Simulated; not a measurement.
Worked calculation: gas equilibrium in the Si-H-Cl system over solid silicon: deposition, etching and selectivity. Computed by a small Python program that keeps every step. Command: `OMP_NUM_THREADS=1 python calculate.py 3014629 3014630 out.jsonl sicl walk`. One thread of a shared host (Intel(R) Xeon(R) Processor @ 2.30GHz), about 0.2 s of CPU time with the checks. Intermediate numbers are printed to about 5 digits and carried at full precision; extremes and crossings named in words are read from the listed rows.

Ideal gas over pure silicon; species H2, HCl, SiCl4, SiHCl3, SiH2Cl2, SiCl2; Cl2 and SiH4 are negligible. Pressures in bar.

Inputs (values chosen for the exercise, modelled on the Si-H-Cl system):

| quantity | value | unit |
|---|---|---|
| temperature T | 1350 | K |
| pressure p | 0.03 | bar |
| source per H2 in the feed y_s | 0.0044 | - |
| HCl per H2 in the feed y_h | 0 | - |
| start: log10 p(HCl)/bar | -3 | - |
| largest number of steps | 60 | - |

Silicon source: SiCl4.

dH of formation from Si, H2, Cl2 (kJ/mol): HCl -94.61, SiCl4 -659.3, SiHCl3 -495.6, SiH2Cl2 -326.8, SiCl2 -170.8

dS of formation (J/(mol K)): HCl 6.06, SiCl4 -129, SiHCl3 -105, SiH2Cl2 -92.9, SiCl2 35.7

Constants: R = 8.314462618 J/(mol K).

## Equilibrium constants

K_i = exp[-(dH_i - T dS_i)/(R T)]. Eliminating Cl2 with HCl, a species SiH_a Cl_c has p = K_i K_HCl^(-c) p(HCl)^c p(H2)^((a - c)/2) =: Q_i p(HCl)^c p(H2)^((a - c)/2).

log10 K_i: HCl 3.977, SiCl4 18.771, SiHCl3 13.691, SiH2Cl2 7.792, SiCl2 8.473

log10 Q_i: SiCl4 2.8626, SiHCl3 1.7596, SiH2Cl2 -0.1624, SiCl2 0.5190

## Ratios in the feed

Per H2: Cl = 4 y_s + y_h, H = 2 + y_h, Si = y_s. Cl/H is conserved; Si/Cl is not.

Cl/H = 0.0088

Si/Cl in the feed = 0.25

## Solving for the gas

Two unknowns: for a trial p(HCl), p(H2) follows from the sum of pressures = p; the residual is r = log10[(sum c p)/(2 p(H2) + sum a p)] - log10(Cl/H), the sums running over all species with c chlorine and a hydrogen atoms, HCl included. Newton steps in log10 p(HCl) with a backward difference of 1e-6; where no p(H2) fits (a dash) the trial is lowered by 0.5 and later steps stay below it, by halving; the larger root for p(H2) is taken; stop at |r| < 1e-10.

Iteration:

| step | log10 p(HCl) | p(H2) (bar) | residual r |
|---|---|---|---|
| 1 | -3.0000 | 0.028882 | 3.7966e-01 |
| 2 | -3.3068 | 0.029479 | 2.1042e-02 |
| 3 | -3.3257 | 0.029502 | 4.6595e-05 |
| 4 | -3.3257 | 0.029502 | 2.1842e-10 |
| 5 | -3.3257 | 0.029502 | 0 |

partial pressures (bar): H2 0.029502, HCl 4.7235e-04, SiCl4 4.1684e-08, SiHCl3 2.0535e-07, SiH2Cl2 1.5351e-07, SiCl2 2.4982e-05

converged (1 yes, 0 no) = 1

The main silicon carrier is SiCl2, with 98 % of the gaseous silicon.

## Deposition or etching

(Si/Cl) in equilibrium = sum of silicon species/(sum c p). Yield = 1 - (Si/Cl)eq/(Si/Cl)feed: positive for deposition, negative for etching. The feed is at the boundary when y_s/(Cl per H2) equals the equilibrium ratio.

Si/Cl in equilibrium = 0.048496

equilibrium yield = 0.80601

share of chlorine as HCl = 0.90246

Up to 81 % of the silicon fed can deposit.

## Temperature

The formulas are those given above.

Shares of the gaseous silicon, Si/Cl and yield (1 - (Si/Cl)eq/(Si/Cl)feed):

| T (K) | SiCl4 | SiHCl3 | SiH2Cl2 | SiCl2 | Si/Cl | yield |
|---|---|---|---|---|---|---|
| 900 | 0.51319 | 0.43526 | 0.044633 | 0.00691 | 0.21878 | 0.12487 |
| 1000 | 0.44690 | 0.43168 | 0.053970 | 0.06745 | 0.13977 | 0.44092 |
| 1100 | 0.23154 | 0.31242 | 0.057689 | 0.39836 | 0.06707 | 0.73171 |
| 1200 | 0.03918 | 0.08962 | 0.029392 | 0.84181 | 0.04597 | 0.81612 |
| 1300 | 0.00453 | 0.01757 | 0.010148 | 0.96775 | 0.04662 | 0.81352 |
| 1400 | 0.00063 | 0.00390 | 0.003710 | 0.99176 | 0.05059 | 0.79764 |
| 1500 | 0.00011 | 0.00104 | 0.001527 | 0.99732 | 0.05487 | 0.78053 |
| 1600 | 0.00002 | 0.00033 | 0.000700 | 0.99895 | 0.05897 | 0.76411 |

Si/Cl in equilibrium is least among these rows at 1200 K (0.0460), where the yield peaks at 0.816. On the cool side the chlorosilanes are stable and hold silicon; on the hot side SiCl2, favoured by entropy, takes it back (0.7 % of the gaseous silicon at 900 K, 99.9 % at 1600 K).

## Source concentration

No added HCl in this table; deposit per H2 = y_s x yield.

At T and p:

| y_s | Cl/H | Si/Cl | yield | deposit per H2 |
|---|---|---|---|---|
| 0.001 | 0.002 | 0.01268 | 0.94928 | 0.000949 |
| 0.003 | 0.006 | 0.03491 | 0.86035 | 0.002581 |
| 0.01 | 0.02 | 0.09165 | 0.63342 | 0.006334 |
| 0.03 | 0.06 | 0.17627 | 0.29491 | 0.008847 |
| 0.06 | 0.12 | 0.23203 | 0.07190 | 0.004314 |
| 0.1 | 0.2 | 0.26584 | -0.06338 | -0.006338 |
| 0.2 | 0.4 | 0.29726 | -0.18902 | -0.037805 |
| 0.35 | 0.7 | 0.31164 | -0.24658 | -0.086302 |

The yield falls from 0.949 to -0.247 as the chlorine content rises, because the chlorides go as higher powers of p(HCl). The deposit per H2 peaks at y_s = 0.03 and turns to etching in the last rows.

Checks made by the program: sum of pressures and Cl/H (relative difference below 1e-10).
